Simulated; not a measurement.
Transient enhanced diffusion after implantation: plus-n interstitials, dissolving clusters and loss to the surface. Changing the anneal (peak) temperature T. Computed by a small Python program. Command: `OMP_NUM_THREADS=1 python calculate.py 3021274 3021275 out.jsonl ted sweep`. One thread of a shared host (Intel(R) Xeon(R) Processor @ 2.30GHz), about 0.01 s of CPU time with the checks.

The implant leaves n Q interstitials in clusters at depth R_p. While clusters last they hold the free interstitials at a supersaturation S = C_I/C_I*; interstitials drain to the surface, and the part f_I of the dopant diffusion that uses interstitials speeds up in proportion to S.

Inputs (values chosen for the exercise, modelled on indium in silicon):
```
quantity                                        value      unit
dopant prefactor D0                             0.664    cm^2/s
dopant activation energy E                        3.6        eV
interstitial share f_I of the diffusion           0.8         -
prefactor of D_I C_I*                         1.8e+26  1/(cm s)
activation energy of D_I C_I*                    4.99        eV
prefactor S0 of the supersaturation           5.7e-05         -
energy E_S of the supersaturation                1.48        eV
implant dose Q                                2.4e+13    1/cm^2
interstitials kept per ion n                        1         -
depth of the damage R_p                           5.9        nm
surface recombination length L_s                  1.5        nm
starting width of the dopant profile sigma_0      4.3        nm
hold time t                                       1.5         s
```

Anneal: isothermal.

Constants: k_B = 8.617333262e-05 eV/K.

Method:
- D* = D0 exp(-E/(k_B T)); D_I C_I* = P0 exp(-E_I/(k_B T)); S = 1 + S0 exp(E_S/(k_B T)); flux to the surface J = D_I C_I* (S - 1)/(R_p + L_s); D/D* = f_I S + (1 - f_I)/S, taking vacancies as depleted to 1/S. 1 nm = 1e-7 cm.
- Temperatures in kelvin are T(C) + 273.15.
- Isothermal: T is constant for the time t. Integrate dN/dt = -J while N > 0 from N = n Q, and d(Dt)/dt = D* (D/D*) while N > 0, D* afterwards; sigma^2 = sigma_0^2 + 2 (Dt).

One run for each value; columns: (1) anneal (peak) temperature T (C); (2) budget (Dt) with the transient (cm^2); (3) budget without it (cm^2); (4) final width sigma (nm); (5) share of interstitials left:
```
(1)          (2)         (3)     (4)      (5)
700   4.7673e-16  2.2619e-19  4.3111  0.99942
750   1.6407e-15  1.8432e-18  4.3380  0.99555
800   5.0354e-15  1.2353e-17  4.4155  0.97156
850   1.4000e-14  6.9888e-17  4.6141  0.84591
950   2.9335e-14  1.4625e-15  4.9353  0.00000
1000  2.2157e-14  5.5927e-15  4.7876  0.00000
1050  2.9549e-14  1.9326e-14  4.9396  0.00000
1100  6.7536e-14  6.1014e-14  5.6566  0.00000
```

Give the missing row, anneal (peak) temperature T (C) = 900.

Computed row; columns: (1) anneal (peak) temperature T (C); (2) budget (Dt) with the transient (cm^2); (3) budget without it (cm^2); (4) final width sigma (nm); (5) share of interstitials left:
```
(1)         (2)         (3)     (4)      (5)
900  3.5742e-14  3.4110e-16  5.0634  0.27713
```

Interpolating between the two neighbouring rows (linearly) misses most in budget without it (cm^2), by 120 %. Over the rows, budget (Dt) with the transient (cm^2) lies between 4.77e-16 and 6.75e-14 without a single trend; budget without it (cm^2) rises from 2.26e-19 to 6.10e-14; final width sigma (nm) lies between 4.31 and 5.66 without a single trend. The ratio of the budgets falls from 2110 to 1.11. The budget passes a maximum: below it the clusters outlast the anneal, above it they are gone sooner and at a higher T, where each interstitial moves the dopant less (E is below E_I); at the highest T the equilibrium part takes over and the budget can rise again.

Caution (all rows): a constant S is a simplification: real clusters ripen, so S falls during the anneal; extrinsic diffusion, dopant clustering and the effect of the surface on the dopant profile are ignored.

Extremes, crossings and ranges named in words are read from the listed rows.
